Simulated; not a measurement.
Electron mobility of a polar semiconductor by Rode's iterative solution of the Boltzmann equation: one step, computed by a small program. Command: `OMP_NUM_THREADS=1 python calculate.py 3026262 3026263 out.jsonl rode walk`. One thread of a shared host (Intel(R) Xeon(R) Processor @ 2.30GHz), about 0.01 s of CPU time with the checks.

The distribution is f(E) + e F l(E) (-df/dE) cos(theta) for a weak field F, theta counted from the force; l(E) is a mean free path. Elastic processes enter by their momentum rate, polar optical phonons by out- and in-scattering terms. One valley only: where upper valleys lie close, measured mobilities are lower. The density n is prescribed, even where a narrow-gap material would have more intrinsic carriers.

Problem. Fermi level and screening. Parabolic band: E = hbar^2 k^2/(2 m), speed v = hbar k/m, states per spin, volume and energy g(E) = m k/(2 pi^2 hbar^2). Masses are multiplied by m_0 and all formulas are in SI units. The reduced Fermi level eta = E_F/(k_B T) solves n = 2 Z int g f dE with f = 1/(1 + exp(x - eta)) (Z = 1 unless valleys are given); screening length L_s = sqrt(eps_s eps_0 k_B T/(e^2 dn/deta)), dn/deta = 2 Z int g f (1 - f) dE. Integrals over x = E/(k_B T) use 160 Gauss-Legendre points in u = sqrt(x) from 0 to sqrt(max(eta, 0) + 32). N_I = n (1 + C)/(1 - C).

Inputs (values chosen for the exercise, modelled on Ga2O3):

| quantity | value | unit |
|---|---|---|
| effective mass m | 0.277 | m_0 |
| static permittivity eps_s | 10.2 | - |
| electron density n | 1.8e+17 | 1/cm^3 |
| compensation ratio C | 0.56 | - |
| temperature T | 400 | K |

Band: parabolic. Elastic processes: acoustic, impurity.

Constants: k_B = 8.617333262e-05 eV/K; m_0 = 9.1093837015e-31 kg; e = 1.602176634e-19 C; hbar = 1.054571817e-34 J s; eps_0 = 8.8541878128e-12 F/m; k_B = 1.380649e-23 J/K.

Give: reduced Fermi level eta; screening length L_s; ionised impurity density N_I.

Solution.

reduced Fermi level eta = -3.432

screening length L_s = 10.45 nm

ionised impurity density N_I = 6.382e+17 1/cm^3
